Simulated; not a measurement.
# Worked calculation: p-channel MOS with a buried SiGe layer: buried and surface channels

A small program, `OMP_NUM_THREADS=1 python calculate.py 2042147 2042148 out.jsonl`; Intel Xeon 2.30GHz, shared host, one thread, about 0.03 s. Printed values are rounded.

Gate, insulator, undoped silicon cap (tc), undoped SiGe layer (tw), n-type body with full ionisation. One permittivity for all semiconductor layers. u is the upward band bending at the top of the SiGe layer, where the buried holes p2 sit as a sheet; the surface holes p1 sit at the insulator. Each sheet is one two-dimensional band: p = D Vt ln(1 + exp(eta)), D = m m0 q/(pi hbar^2). E0 = Eg - Vt ln(Nc/Nd) is the height of the Fermi level above the valence edge in the neutral body. Cox = eps0 eox/tox.

Inputs (values chosen for the exercise); band and dielectric values close to those of silicon:
- T = 300 K (temperature)
- Eg = 1.12 eV (band gap)
- eps_r = 11.8 (relative permittivity)
- Nc = 2.79e19 cm^-3 (conduction-band density of states at T)
- eox = 3.9 (relative permittivity of the gate insulator (close to silicon dioxide))
- tox = 2.2 nm (insulator thickness)
- Nd = 2.6e17 cm^-3 (donor density of the body below the channel)
- Vfb = 0.51 V (flat-band voltage)
- x = 0.52 (germanium fraction of the buried layer)
- kv = 0.73 eV (valence-band offset per unit of x)
- tc = 5.1 nm (silicon cap thickness)
- tw = 3.5 nm (thickness of the SiGe layer)
- m1 = 0.47 m0 (density-of-states mass of holes at the surface)
- m2 = 0.36 m0 (density-of-states mass of holes in the SiGe)
- u1 = 74 cm^2/(V s) (hole mobility at the surface)
- u2 = 360 cm^2/(V s) (hole mobility in the SiGe)
- Eq = 0.04 eV (quantisation energy, taken equal in both channels)
- Vg = -1.05 V (gate voltage)

Constants: q = 1.602176634e-19 C, kB = 1.380649e-23 J/K, hbar = 1.054571817e-34 J s, m0 = 9.1093837015e-31 kg, Vt = kB T/q, eps0 = 8.8541878128e-14 F/cm where lengths are in cm. Results are converted to the units shown.

Range of the model: Fixed quantisation energies and sheet charges are rough: real levels rise with the field, and thin caps let the two channels merge.

## Starting value

u = 0.69 V.

u at the start = 0.69 V

## Iteration 1: new u

Depletion below the SiGe: u - Vt = q Nd W^2/(2 eps0 eps_r) + q Nd W tw/(eps0 eps_r); N_dep = Nd W; eta2 = (u + kv x - Eq - E0)/Vt; us = u + q (N_dep + p2) tc/(eps0 eps_r); eta1 = (us - Eq - E0)/Vt; Vg = Vfb - us - q (N_dep + p1 + p2)/Cox. Newton step u(new) = u - (Vg(u) - Vg)/s, s = dVg/du by central differences over 1e-6 V.

W = 54.3253 nm
N_dep = 1.41246e12 cm^-2
p2 = 5.62585e12 cm^-2
us = 1.24045 V
p1 = 3.95292e13 cm^-2
Vg(u) = -5.48384 V
s = -223.914
u after iteration 1 = 0.670198 V

## Iteration 2: new u

As before.

W = 53.4600 nm
N_dep = 1.38996e12 cm^-2
p2 = 3.57967e12 cm^-2
us = 1.05886 V
p1 = 5.81703e12 cm^-2
Vg(u) = -1.64991 V
s = -129.169
u after iteration 2 = 0.665554 V

## Course of the iteration

Stop when the step is below 1e-10 V, or after 40 iterations.

Course of the iteration:
```
iteration  u before the step (V)   step (V)
1                           0.69    -0.0198
2                       0.670198   -4.64e-3
3                       0.665554   -2.09e-3
4                       0.663461   -4.61e-4
5                       0.663000   -1.86e-5
6                       0.662981   -2.84e-8
7                       0.662981  -6.67e-14
```

Converged in 7 iterations.

## Hole sheets and mean mobility

converged u = 0.662981 V

Depletion below the SiGe: u - Vt = q Nd W^2/(2 eps0 eps_r) + q Nd W tw/(eps0 eps_r); N_dep = Nd W; eta2 = (u + kv x - Eq - E0)/Vt; us = u + q (N_dep + p2) tc/(eps0 eps_r); eta1 = (us - Eq - E0)/Vt; Vg = Vfb - us - q (N_dep + p1 + p2)/Cox. Share p2/(p1 + p2); mean mobility (u1 p1 + u2 p2)/(p1 + p2); field in the cap q (N_dep + p2)/(eps0 eps_r).

p2 = 2.96340e12 cm^-2
p1 = 1.11366e12 cm^-2
share in the SiGe = 72.6847 %
mean mobility = 281.878 cm^2/(V s)
field in the cap = 0.666311 MV/cm
drop across the cap = 0.339818 V

The drop across the cap is 0.895 of the offset kv x = 0.380 eV, so the surface is the shallower well for holes.
